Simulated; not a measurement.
# Changing the total pressure p

Model: silicon, its oxide and volatile SiO: active and passive oxidation, oxide removal in vacuum and hydrogen. Computed by a small Python program. Command: `OMP_NUM_THREADS=1 python calculate.py 3030115 3030116 out.jsonl sioeq sweep`. One thread of a shared host (Intel(R) Xeon(R) Processor @ 2.30GHz), about 0.01 s of CPU time with the checks.

Ideal gases, pure solids, standard pressure 1e5 Pa; N_Si = 49.9 atoms/nm^3, N_ox = 22.1 SiO2/nm^3, masses SiO 44.085 u and O2 31.998 u.

Inputs (values chosen for the exercise, modelled on the Si-O-H system):
```
quantity                                             value       unit
dH of Si + SiO2 -> 2 SiO(g)                          691.9     kJ/mol
dS of Si + SiO2 -> 2 SiO(g)                            339  J/(mol K)
temperature T                                         1090          K
oxidant fraction y                                     170        ppm
gas diffusivity of the oxidant at 273 K and 1e5 Pa    0.18     cm^2/s
diffusivity ratio D(SiO)/D(oxidant)                   0.56          -
boundary layer delta                                   0.2         cm
oxide thickness d                                        2         nm
evaporation coefficient alpha of SiO                0.0029          -
```

Ambient: O2 in an inert gas.

Constants: R = 8.314462618 J/(mol K); u = 1.6605390666e-27 kg; k_B = 1.380649e-23 J/K.

Method:
- At the Si/SiO2 contact p_eq(SiO) = 1e5 Pa x exp[-(dH - T dS)/(2 R T)]. Free evaporation: flux = alpha p_eq/sqrt(2 pi M k_B T); two SiO remove one SiO2, so the oxide thins at flux/(2 N_ox).
- Wagner's model: across one boundary layer the oxidant flows in and SiO out, 2 Si + O2 -> 2 SiO, so p_SiO(surface) = 2 p_ox/ratio of diffusivities. Oxide forms when this reaches p_eq: p_c = (1/2) [D(SiO)/D(ox)] p_eq. D = D0 (T/273)^1.75 (1e5/p); etch rate when active = 2 D p_ox/(delta k_B T N_Si). The oxidant pressure at the surface is taken as zero.
- p_ox = y p.
- The net loss of SiO is the evaporation flux alpha p_eq/sqrt(2 pi M k_B T) in series with diffusion, D(SiO) p_eq/(delta k_B T) with D(SiO) = ratio x D0 (T/273)^1.75 (1e5/p), less the oxidant supply, p_ox/p_c times that diffusion flux; time = 2 N_ox d/flux; none if the net flux is not positive (shown as 0).

One run for each value; columns: (1) total pressure p (Pa); (2) temperature above which the surface stays bare (K); (3) p_ox/p_c; (4) bake time (s); (5) etch rate at min(p_ox, p_c) (nm/min):
```
(1)        (2)         (3)  (4)         (5)
100     1199.1  3.2202e+01    0  8.5624e+00
320     1240.6  1.0304e+02    0  2.6758e+00
1000    1284.3  3.2202e+02    0  8.5624e-01
3200    1332.1  1.0304e+03    0  2.6758e-01
10000   1382.5  3.2202e+03    0  8.5624e-02
32000   1438.1  1.0304e+04    0  2.6758e-02
100000  1497.1  3.2202e+04    0  8.5624e-03
```

What does the table show, and why?

Over the rows, temperature above which the surface stays bare (K) rises from 1200 to 1500 (exponent d ln y / d ln x 0.029 between the first rows and 0.035 between the last); p_ox/p_c rises from 32.2 to 32200 (exponent d ln y / d ln x about 1.0 throughout); bake time (s) does not change. The exponent of etch rate at min(p_ox, p_c) stays at -1: capped at p_c while D falls as 1/p. At fixed purity the oxidant pressure falls with the total pressure while p_c does not, so low pressure lowers the bake temperature. A bake time of 0 marks rows where oxide already present is not removed.

Caution (all rows): real oxides go by voids that nucleate and spread, which takes longer than uniform thinning.
